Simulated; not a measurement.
Worked calculation: photoconductance decay in a wafer: bulk and surface recombination modes, and iron detection by pair splitting. Computed by a small Python program that keeps every step. Command: `OMP_NUM_THREADS=1 python calculate.py 3112524 3112525 out.jsonl pcd walk`. One thread of a shared host (Intel(R) Xeon(R) Processor @ 2.30GHz), about 0.01 s of CPU time with the checks. Intermediate numbers are printed to about 7 digits and carried at full precision; extremes and crossings named in words are read from the listed rows.

Both faces of the wafer have the same S; injection is low and all coefficients are constant. x runs from -W/2 to W/2.

Inputs (values chosen for the exercise, modelled on p-type silicon):
```
quantity                                   value         unit
thickness W                                  150   micrometre
diffusivity D                               29.7       cm^2/s
bulk lifetime tau_b without iron              64  microsecond
surface recombination velocity S              79         cm/s
absorption coefficient alpha                 380         1/cm
iron density [Fe]                        7.9e+10       1/cm^3
electron cross section of Fe_i           7.8e-15         cm^2
effective electron cross section of FeB    5e-16         cm^2
thermal velocity v_th                    1.1e+07         cm/s
boron density N_A                        1.1e+15       1/cm^3
storage temperature T                        293            K
```

Constants: k_B = 8.617333262e-05 eV/K.

## Newton steps for the first mode

h = S W/(2 D). Solve f(b) = b sin b - h cos b = 0 from b = (pi/2) sqrt(h/(h + pi^2/4)), with f'(b) = (1 + h) sin b + b cos b; four steps.

h = 0.01994949

Steps:
```
step          b  residual f(b)
0     0.1406751  -2.813875e-05
1     0.1407748   9.837761e-09
2     0.1407748              0
3     0.1407748              0
4     0.1407748              0
```

## Decay rates of the even modes

Even modes cos(a x) obey b tan b = S W/(2 D) with b = a W/2, odd modes sin(a x) obey -b cot b = S W/(2 D); each decays at the rate 1/tau_b + D a^2.

The first four even modes: b, surface rate and decay time:
```
n       b_n  surface rate D a^2 (1/s)  decay time (microsecond)
0  0.140775              1.046366e+04              3.833083e+01
1  3.147930              5.232196e+06              1.905553e-01
2  6.286359              2.086567e+07              4.788976e-02
3  9.426894              4.692142e+07              2.130513e-02
```

## Effective lifetime

tau_eff is the decay time of the first mode. The surface time is 1/(D a^2) of that mode; shortcuts for it are W/(2 S), W^2/(pi^2 D) and their sum, whose error is sum/surface time - 1.

tau_eff = 38.33083 microsecond

surface time = 95.56886 microsecond

W/(2 S) = 94.93671 microsecond

W^2/(pi^2 D) = 0.7675847 microsecond

error of the sum = 0.1417156 %

tau_eff/tau_b = 0.5989192

The surfaces are slow against diffusion, so W/(2 S) is the larger part. tau_eff is only 0.60 of tau_b, so it understates the bulk lifetime.

## Weights of the modes

Light from one face makes n(x, 0) proportional to exp(-alpha (x + W/2)). Only even modes carry the thickness average: weight c_n = [sin b/b] int n cos(a x) dx / (int cos^2(a x) dx x mean n), with int exp(-alpha (x + W/2)) cos(a x) dx = [alpha cos b (1 - E) + a sin b (1 + E)]/(alpha^2 + a^2), E = exp(-alpha W), and int cos^2 = W/2 + sin(2 b)/(2 a).

weights c_0 to c_5: 0.9979420  0.0018227  0.0001733  0.0000379  0.0000124  0.0000052

## The decay curve

Mean density = sum_n c_n exp(-t/tau_n) over 60 modes; the local decay time is -1/(d ln n/dt).

Decay:
```
t / (W^2/(pi^2 D))  t (microsecond)  mean density/start  local decay time (microsecond)
0.02                       0.015352           0.9993726                        25.78705
0.05                       0.038379           0.9985181                        27.89696
0.10                       0.076758           0.9971999                        30.07673
0.20                       0.153517           0.9947747                        32.77385
0.50                       0.383792           0.9882432                        36.52960
1.00                       0.767585           0.9781892                        38.07794
2.00                       1.535169           0.9587643                        38.32621
```

The local decay time goes from 25.8 to 38.3 microsecond against tau_eff = 38.3. Early on higher modes speed the decay, so a fit must start late.

## Iron from pair splitting

Low-injection rates add: 1/tau = 1/tau_eff + v_th sigma [Fe], with sigma of FeB before and of Fe_i after the pairs are split; [Fe] = C (1/tau_after - 1/tau_before), C = 1/(v_th (sigma_i - sigma_FeB)); a 1 % change needs about [Fe] = 0.01 C/tau_eff. The value for FeB is an effective one that includes re-emission from its level.

lifetime with pairs = 37.70290 microsecond

lifetime after splitting = 30.42578 microsecond

factor C = 1.245330e+13 microsecond/cm^3

drop of the lifetime = 19.30121 %

[Fe] for a 1 % change at this tau_eff = 3.248899e+09 1/cm^3

The other recombination paths cancel in the difference of rates, but they set how large the change is: 19 % is easy to see.

## Pairs form again

Association time tau_a = 5.7e5 (T/N_A) exp(0.66 eV/(k_B T)) s with T in K and N_A in 1/cm^3 (an empirical form); the unpaired share is exp(-t/tau_a).

tau_a = 569.6393 min

time until 5 % have paired = 1753.120 s

time until 99 % have paired = 43.72143 h

Checks made by the program: Newton steps against bracketing (relative difference below 1e-10); sum of 400 weights (relative difference below 1e-10).
